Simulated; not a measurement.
Gas equilibrium in the Si-H-Cl system over solid silicon: deposition, etching and selectivity. Changing the temperature T. Computed by a small Python program. Command: `OMP_NUM_THREADS=1 python calculate.py 3007713 3007714 out.jsonl sicl sweep`. One thread of a shared host (Intel(R) Xeon(R) Processor @ 2.30GHz), about 0.4 s of CPU time with the checks.

Ideal gas over pure silicon; species H2, HCl, SiCl4, SiHCl3, SiH2Cl2, SiCl2; Cl2 and SiH4 are negligible. Pressures in bar.

Inputs (values chosen for the exercise, modelled on the Si-H-Cl system):
```
quantity                        value  unit
pressure p                       0.01   bar
source per H2 in the feed y_s  0.0036     -
HCl per H2 in the feed y_h     0.0095     -
start: log10 p(HCl)/bar            -3     -
largest number of steps            60     -
```

Silicon source: SiHCl3.

dH of formation from Si, H2, Cl2 (kJ/mol): HCl -94.05, SiCl4 -660.7, SiHCl3 -500.9, SiH2Cl2 -325.5, SiCl2 -170.1

dS of formation (J/(mol K)): HCl 5.96, SiCl4 -130, SiHCl3 -102, SiH2Cl2 -93.1, SiCl2 36.7

Constants: R = 8.314462618 J/(mol K).

Method:
- Per H2: Cl = 3 y_s + y_h, H = 2 + 1 y_s + y_h, Si = y_s. Cl/H is conserved; Si/Cl is not.
- K_i = exp[-(dH_i - T dS_i)/(R T)]. Eliminating Cl2 with HCl, a species SiH_a Cl_c has p = K_i K_HCl^(-c) p(HCl)^c p(H2)^((a - c)/2) =: Q_i p(HCl)^c p(H2)^((a - c)/2).
- Two unknowns: for a trial p(HCl), p(H2) follows from the sum of pressures = p; the residual is r = log10[(sum c p)/(2 p(H2) + sum a p)] - log10(Cl/H), the sums running over all species with c chlorine and a hydrogen atoms, HCl included.
- Newton steps in log10 p(HCl) with a backward difference of 1e-6; where no p(H2) fits (a dash) the trial is lowered by 0.5 and later steps stay below it, by halving; the larger root for p(H2) is taken; stop at |r| < 1e-10.
- (Si/Cl) in equilibrium = sum of silicon species/(sum c p). Yield = 1 - (Si/Cl)eq/(Si/Cl)feed: positive for deposition, negative for etching. The feed is at the boundary when y_s/(Cl per H2) equals the equilibrium ratio.

One run for each value:
```
temperature T (K)  equilibrium yield  Si/Cl in equilibrium  share of chlorine as HCl
950                         -0.08214               0.19191                   0.37041
1030                         0.31745               0.12104                   0.62702
1110                         0.59736               0.07140                   0.81679
1190                         0.67445               0.05773                   0.87581
1280                         0.66772               0.05893                   0.88049
1360                         0.64584               0.06281                   0.87394
1440                         0.62227               0.06699                   0.86588
1520                         0.59940               0.07104                   0.85786
1600                         0.57775               0.07488                   0.85022
```

Over the rows, equilibrium yield goes from -0.0821 through a maximum among these rows, 0.674 at 1190, to 0.578; Si/Cl in equilibrium goes from 0.192 through a minimum among these rows, 0.0577 at 1190, to 0.0749; share of chlorine as HCl goes from 0.370 through a maximum among these rows, 0.880 at 1280, to 0.850.

Caution (rows 950, 1030, 1110): at this temperature surface kinetics limit the rate, and the equilibrium yield only bounds the size of the real one.

Extremes, crossings and ranges named in words are read from the listed rows.
